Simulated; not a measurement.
Inside a calculation. Model: liquidus of a compound AB in a simple-solution melt, liquid-phase epitaxy and vapour pressures. Computed by a small Python program that keeps every step. Command: `OMP_NUM_THREADS=1 python calculate.py 3031648 3031649 out.jsonl liq35 walk`. One thread of a shared host (Intel(R) Xeon(R) Processor @ 2.30GHz), about 0.05 s of CPU time with the checks. Intermediate numbers are printed to about 6 digits and carried at full precision; extremes and crossings named in words are read from the listed rows.

x is the atom fraction of B in the melt. The melt is a simple solution: R T ln gamma_B = W (1 - x)^2, R T ln gamma_A = W x^2, W = a + b T. The solid AB is stoichiometric.

Inputs (values chosen for the exercise, modelled on InP for the melt): melting point T_F = 1335 K; entropy of fusion S_F = 57.5 J/(mol K); interaction a = 18.9 kJ/mol; interaction slope b = -17.7 J/(mol K); saturation temperature T = 1016 K; step dT = 9.8 K; cooling rate c = 0.32 K/min; growth time t = 4.7 min; diffusivity in the melt D = 2.3e-05 cm^2/s; molar volume of the melt V_L = 17.7 cm^3/mol; lattice constant a0 = 5.869 angstrom; melt depth w = 9 mm; heat of evaporation of A = 275 kJ/mol; entropy of evaporation of A = 103 J/(mol K); heat of evaporation of B as (1/2) B2 = 114 kJ/mol; entropy of evaporation of B as (1/2) B2 = 66.4 J/(mol K).

Growth programme: step cooling.

Constants: R = 8.314462618 J/(mol K); N_A = 6.02214076e+23 1/mol; k_B = 8.617333262e-05 eV/K.

## Solubility on the A-rich side

Liquidus (Vieland): f(x) = R T ln[4 x (1 - x)] + 2 W (1/2 - x)^2 + S_F (T_F - T) = 0. Newton steps with f' = (1 - 2x)[R T/(x (1 - x)) - 2 W], from the dilute estimate x = (1/4) exp[-(S_F (T_F - T) + W/2)/(R T)]; stop below 1e-13; f under 1e-6 shown as 0.

W = 0.9168 kJ/mol

Newton steps:
```
step          x     f (J/mol)  f' (J/mol)
1     0.0270001  -2.79390e+02      302452
2     0.0279239  -4.83625e+00      292097
3     0.0279405  -1.48508e-03      291918
4     0.0279405             0      291918
```

solubility x = 0.0279405

The dilute estimate is 0.966 of the root. An ideal melt (W = 0) would dissolve x = 0.0294; the B-rich branch lies at 1 - x.

## Slope of the liquidus

dx/dT = -(df/dT)/f', df/dT = R ln[4 x (1 - x)] + 2 b (1/2 - x)^2 - S_F, f' = (1 - 2x)[R T/(x (1 - x)) - 2 W]. Concentrations: C_L = x N_A/V_L in the melt, C_S = 4/a0^3 in the solid; m = dT/dC_L.

dx/dT = 2.87219e-04 1/K

C_L = 9.50629e+20 1/cm^3

C_S = 1.97864e+22 1/cm^3

slope m = 1.02331e-19 K cm^3

apparent heat of solution k_B T^2 d ln x/dT = 0.914408 eV

## Layer thickness

Semi-infinite melt (Hsieh): step d = 2 dT sqrt(D t/pi)/(C_S m); ramp d = (4/3) c sqrt(D/pi) t^(3/2)/(C_S m); supercooling is their sum. A melt of depth w can give at most w (undercooling)/(C_S m).

thickness d = 4.39838 micrometre

largest thickness from this melt = 43.5604 micrometre

sqrt(D t)/w = 0.0894841

The layer uses 10 % of what the melt could give.

## Three programmes

The formulas are those given above.

Thickness (micrometre):
```
t (min)     step         ramp  supercooling  sqrt(D t) (mm)
0.2      0.90732  3.95022e-03        0.9113         0.16613
0.5      1.43459  1.56146e-02        1.4502         0.26268
1.0      2.02882  4.41648e-02        2.0730         0.37148
2.0      2.86919  1.24917e-01        2.9941         0.52536
5.0      4.53658  4.93778e-01        5.0304         0.83066
10.0     6.41570  1.39661e+00        7.8123         1.17473
20.0     9.07317  3.95022e+00       13.0234         1.66132
```

Step cooling goes as t^(1/2), ramp cooling as t^(3/2); they are equal at t = 3 dT/(2 c) = 45.9 min. The local exponent of their sum runs from 0.51 to 0.74. Rows with sqrt(D t) above about half the depth of 9 mm are overestimates.

## Vapour pressures and congruent evaporation

Over the A-rich liquidus: p_A = gamma_A (1 - x) exp(S_A/R - H_A/(R T)), p_B2 = [gamma_B x exp(S_B/R - H_B/(R T))]^2, in bar. Free evaporation is congruent while the A flux over this liquidus is at least the B flux; with A and B2 taken as equal in mass for the estimate, T_c solves p_A = 2 p_B2.

log10 p_A = -8.77024

log10 p_B2 = -7.80355

congruent temperature T_c = 797.665 K

T is above T_c: in vacuum B leaves faster and droplets of A form unless a B flux is supplied.

## The liquidus

The formulas are those given above.

Solubility; ideal: W = 0; dilute: (1/4) exp[-(S_F (T_F - T) + W/2)/(R T)]:
```
T (K)            x        ideal       dilute  W (kJ/mol)
668    1.32599e-04  2.50675e-04  1.32537e-04      7.0764
774    1.11386e-03  1.66632e-03  1.11062e-03      5.2002
881    5.71350e-03  7.13361e-03  5.65180e-03      3.3063
988    2.07932e-02  2.25420e-02  2.02188e-02      1.4124
1095   5.96006e-02  5.83103e-02  5.63816e-02     -0.4815
1202   1.44355e-01  1.34362e-01  1.30986e-01     -2.3754
1282   2.66095e-01  2.50668e-01  2.24394e-01     -3.7914
1322   3.82589e-01  3.71796e-01  2.86611e-01     -4.4994
```

x over the ideal value is 0.53 in the first row and 1.03 in the last, and lies between 0.53 and 1.07: W > 0 lowers the solubility and W < 0 raises it, by about exp(-W/(2 R T)) when dilute. The dilute form is within 5 % in 4 of the eight rows. Near T_F the liquidus closes as a parabola about x = 1/2.

Checks made by the program: x against bracketed root finding (relative difference below 1e-10).
